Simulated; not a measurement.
# Silicon, its oxide and volatile SiO: active and passive oxidation, oxide removal in vacuum and hydrogen, step by step

A worked calculation. Computed by a small Python program that keeps every step. Command: `OMP_NUM_THREADS=1 python calculate.py 3017555 3017556 out.jsonl sioeq walk`. One thread of a shared host (Intel(R) Xeon(R) Processor @ 2.30GHz), about 0.01 s of CPU time with the checks. Intermediate numbers are printed to about 6 digits and carried at full precision; extremes and crossings named in words are read from the listed rows.

Ideal gases, pure solids, standard pressure 1e5 Pa; N_Si = 49.9 atoms/nm^3, N_ox = 22.1 SiO2/nm^3, masses SiO 44.085 u and O2 31.998 u.

Inputs (values chosen for the exercise, modelled on the Si-O-H system):
```
quantity,value,unit
dH of Si + SiO2 -> 2 SiO(g),685.3,kJ/mol
dS of Si + SiO2 -> 2 SiO(g),338,J/(mol K)
temperature T,1070,K
total pressure p,10000,Pa
oxidant fraction y,0.092,ppm
gas diffusivity of the oxidant at 273 K and 1e5 Pa,0.19,cm^2/s
diffusivity ratio D(SiO)/D(oxidant),0.71,-
boundary layer delta,1.5,cm
oxide thickness d,1.7,nm
evaporation coefficient alpha of SiO,0.0027,-
```

Ambient: O2 in an inert gas.

Constants: R = 8.314462618 J/(mol K); u = 1.6605390666e-27 kg; k_B = 1.380649e-23 J/K; e = 1.602176634e-19 C; N_A = 6.02214076e+23 1/mol.

## SiO pressure over Si and SiO2

At the Si/SiO2 contact p_eq(SiO) = 1e5 Pa x exp[-(dH - T dS)/(2 R T)]. Free evaporation: flux = alpha p_eq/sqrt(2 pi M k_B T); two SiO remove one SiO2, so the oxide thins at flux/(2 N_ox).

p_eq(SiO) = 0.00126043 Pa

evaporation flux = 0.0412847 1/(nm^2 s)

thinning rate = 9.34044e-04 nm/s

time to remove the oxide in vacuum = 1820.04 s

p_eq rises a decade for each 64 K. Caution: real oxides go by voids that nucleate and spread, which takes longer than uniform thinning.

## Active or passive

At the Si/SiO2 contact p_eq(SiO) = 1e5 Pa x exp[-(dH - T dS)/(2 R T)]. Wagner's model: across one boundary layer the oxidant flows in and SiO out, 2 Si + O2 -> 2 SiO, so p_SiO(surface) = 2 p_ox/ratio of diffusivities. Oxide forms when this reaches p_eq: p_c = (1/2) [D(SiO)/D(ox)] p_eq. D = D0 (T/273)^1.75 (1e5/p); etch rate when active = 2 D p_ox/(delta k_B T N_Si). The oxidant pressure at the surface is taken as zero. p_ox = y p.

oxidant pressure p_ox = 9.20e-04 Pa

critical pressure p_c = 4.47453e-04 Pa

p_ox/p_c = 2.05608

etch rate at min(p_ox, p_c) = 0.0100730 nm/min

temperature above which the surface stays bare = 1090.41 K

Passive: oxide covers the surface; the rate given is the largest active one, reached just below p_c.

## Removing the oxide in this ambient

The net loss of SiO is the evaporation flux alpha p_eq/sqrt(2 pi M k_B T) in series with diffusion, D(SiO) p_eq/(delta k_B T) with D(SiO) = ratio x D0 (T/273)^1.75 (1e5/p), less the oxidant supply, p_ox/p_c times that diffusion flux; time = 2 N_ox d/flux; none if the net flux is not positive (shown as 0).

net flux of SiO = 0 1/(nm^2 s)

bake time = 0 s

The oxide cannot be removed at this T.

## The boundary against temperature

The formulas are those given above.

Boundary:
```
T (K),p_eq(SiO) (Pa),p_c (Pa),p_c/p (ppm),"largest etch rate, at p_ox = p_c (nm/min)",state at p_ox
973,2.71007e-05,9.62074e-06,9.62074e-04,2.01683e-04,passive
1048,5.61540e-04,1.99347e-04,1.99347e-02,4.41830e-03,passive
1123,7.76155e-03,2.75535e-03,2.75535e-01,6.43186e-02,active
1198,7.72160e-02,2.74117e-02,2.74117e+00,6.71666e-01,active
1273,5.86001e-01,2.08030e-01,2.08030e+01,5.33486e+00,active
1348,3.54932e+00,1.26001e+00,1.26001e+02,3.37300e+01,active
1423,1.77801e+01,6.31194e+00,6.31194e+02,1.75971e+02,active
1498,7.57969e+01,2.69079e+01,2.69079e+03,7.79630e+02,active
```

From 973 to 1498 K the tolerated oxidant rises by 6.4 decades, with the slope dH/2 = 3.55 eV. The given ambient is active in 6 of the eight rows. At 973 K a bare surface needs under 9.6e-6 Pa of oxidant, which is why cool epitaxy needs ultraclean gas, low pressure or high vacuum.

Checks made by the program: van 't Hoff slope (relative difference below 1e-10).
